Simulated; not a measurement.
# From Si/C in the vapour at the seed back to seed temperature T

Model: sublimation growth of silicon carbide: vapour species, transport through an inert gas, growth rate and heat balance. Computed by a small Python program. Command: `OMP_NUM_THREADS=1 python calculate.py 3121295 3121296 out.jsonl pvt inv`. One thread of a shared host (Intel(R) Xeon(R) Processor @ 2.30GHz), about 0.01 s of CPU time with the checks.

One-dimensional transport from source to seed; both surfaces are in equilibrium with SiC and carbon. Silicon is in excess in the vapour, so the carbon flux sets the growth. Molar volume of SiC 12.47 cm^3/mol; masses 28.09, 68.18 and 52.11 g/mol for Si, Si2C and SiC2.

Inputs (values chosen for the exercise, of the order of those over SiC in contact with graphite):
```
quantity,value,unit
A(Si),12.82,-
B(Si),27550,K
A(Si2C),14.91,-
B(Si2C),34180,K
A(SiC2),15.08,-
B(SiC2),34060,K
source less seed temperature,31,K
inert gas pressure p,960,Pa
```

Method. log10(p_i/Pa) = A_i - B_i/T. Si/C = (p_Si + 2 p_Si2C + p_SiC2)/(p_Si2C + 2 p_SiC2); the carbon carried is p_Si2C + 2 p_SiC2.

Task: A run gave the result below. Find the seed temperature T, known to lie between 2300 and 2700 K.

Si/C in the vapour at the seed = 1.490299

Result:

Each step takes the trial c = (a f_b - b f_a)/(f_b - f_a), f being the result less the target and a, b, c the logarithms of the listed values; c replaces end b, the old b replaces a if the sign of f changed, and otherwise f_a is halved.

Scan of the range:
```
seed temperature T (K),Si/C in the vapour at the seed
2300,2.27661
2360,2.05812
2430,1.85569
2490,1.71664
2560,1.58515
2630,1.47930
2700,1.39324
```

False position (Illinois rule, in the logarithm of the input) inside the bracket:
```
step,end a,end b,trial,Si/C in the vapour at the seed
1,2560.00,2630.00,2622.64,1.48941
2,2560.00,2622.64,2621.48,1.49103
3,2622.64,2621.48,2622.00,1.49030
4,2621.48,2622.00,2622.00,1.49030
```

Si/C in the vapour at the seed falls at every point of a 13-point scan of the range (every second point is shown), so one value fits; it is bracketed by 2560 and 2630. Answer: seed temperature T = 2622 K.

Caution: the vapour is not dilute in the inert gas, so convective (Stefan) flow, left out here, raises the flux.
